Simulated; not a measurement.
Interstitial-substitutional diffusion of a fast metal impurity in a wafer (kick-out and dissociative mechanisms). Changing the wafer thickness d. Computed by a small Python program. Command: `OMP_NUM_THREADS=1 python calculate.py 3030089 3030090 out.jsonl kickout sweep`. One thread of a shared host (Intel(R) Xeon(R) Processor @ 2.30GHz), about 0.9 s of CPU time with the checks.

The metal moves as an interstitial A_i and dissolves on lattice sites either by kicking out a self-interstitial (A_i = A_s + I) or by filling a vacancy (A_i + V = A_s). With A_i at its solubility, local equilibrium and c = C_s/C_s*, self-interstitials and vacancies obey C_I/C_I* = 1/c and C_V/C_V* = c.

Inputs (values chosen for the exercise, loosely like those of gold in silicon):
```
quantity,value,unit
prefactor of D_i C_i*,1.9e+21,1/(cm s)
energy of D_i C_i*,2.98,eV
prefactor of D_I C_I*,1.7e+26,1/(cm s)
energy of D_I C_I*,5,eV
prefactor of D_V C_V*,5.4e+22,1/(cm s)
energy of D_V C_V*,4.12,eV
prefactor of the solubility C_s*,1e+23,1/cm^3
energy of C_s*,1.78,eV
temperature T,925,C
time t,88,s
```

Constants: k_B = 8.617333262e-05 eV/K.

Method:
- Each transport product and the solubility is prefactor x exp(-energy/(k_B T)). D_A = D_i C_i*/C_s*, D_K = D_I C_I*/C_s*, D_F = D_V C_V*/C_s*.
- Temperatures in kelvin are T(C) + 273.15.
- Pure kick-out: the centre rises as c_m = (2/d) sqrt(pi D_K t) while c_m is small. Pure dissociative or sink-rich cases give erfc profiles with depth 2 sqrt(D_F t) or 2 sqrt(D_A t). The short time that the interstitial metal needs to fill the wafer is neglected.
- In defect-free silicon dc/dt = d/dx [(D_K/c^2 + D_F) dc/dx], c = 1 at both faces.
- Numerical solution on half the wafer: 70 cells graded towards the face (edges at (d/2)(j/70)^2.5), flux = -gradient of the potential u = -D_K/c + D_F c, start c = 1e-4, stiff integration with tolerance 1e-6; results hold three digits (further zeros are padding). Metal per area = 2 C_s* x integral of c over the half wafer.

One run for each value:
```
wafer thickness d (um),"centre value c, numerical","centre value c_m, closed form",metal dissolved per area (1/cm^2)
100,0.02320,0.02317,1.82e+12
150,0.01550,0.01545,1.90e+12
250,0.00928,0.00927,2.00e+12
400,0.00580,0.00579,2.08e+12
600,0.00386,0.00386,2.15e+12
900,0.00258,0.00257,2.21e+12
```

Over the rows, centre value c, numerical falls from 0.0232 to 0.00258 (exponent d ln y / d ln x about -1.00 throughout); centre value c_m, closed form falls from 0.0232 to 0.00257 (exponent d ln y / d ln x about -1.00 throughout); metal dissolved per area (1/cm^2) rises from 1.82e12 to 2.21e12 (exponent d ln y / d ln x 0.11 between the first rows and 0.068 between the last). The exponent of centre value c, numerical stays between -1.00 and -0.99, near -1: the faces are the only sinks.  Left out: 1400 (the result still remembers the start value).

Caution (rows 600, 900): D_K/(D_A c) at the centre exceeds 0.05: the metal interstitials fall below their solubility there, and the model gives c too high by about D_K/D_A.
